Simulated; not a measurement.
Silicon, its oxide and volatile SiO: active and passive oxidation, oxide removal in vacuum and hydrogen: one step, computed by a small program. Command: `OMP_NUM_THREADS=1 python calculate.py 3002782 3002783 out.jsonl sioeq walk`. One thread of a shared host (Intel(R) Xeon(R) Processor @ 2.30GHz), about 0.01 s of CPU time with the checks.

Ideal gases, pure solids, standard pressure 1e5 Pa; N_Si = 49.9 atoms/nm^3, N_ox = 22.1 SiO2/nm^3, masses SiO 44.085 u and O2 31.998 u.

Task: SiO pressure over Si and SiO2. At the Si/SiO2 contact p_eq(SiO) = 1e5 Pa x exp[-(dH - T dS)/(2 R T)]. Free evaporation: flux = alpha p_eq/sqrt(2 pi M k_B T); two SiO remove one SiO2, so the oxide thins at flux/(2 N_ox).

Inputs (values chosen for the exercise, modelled on the Si-O-H system):
```
quantity                              value       unit
dH of Si + SiO2 -> 2 SiO(g)           682.9     kJ/mol
dS of Si + SiO2 -> 2 SiO(g)             341  J/(mol K)
temperature T                          1410          K
oxide thickness d                       2.2         nm
evaporation coefficient alpha of SiO  0.003          -
```

Constants: R = 8.314462618 J/(mol K); u = 1.6605390666e-27 kg; k_B = 1.380649e-23 J/K.

Give: p_eq(SiO); evaporation flux; thinning rate; time to remove the oxide in vacuum.

Result:

p_eq(SiO) = 18.062 Pa

evaporation flux = 572.65 1/(nm^2 s)

thinning rate = 12.956 nm/s

time to remove the oxide in vacuum = 0.16981 s

p_eq rises a decade for each 111 K. Caution: real oxides go by voids that nucleate and spread, which takes longer than uniform thinning.
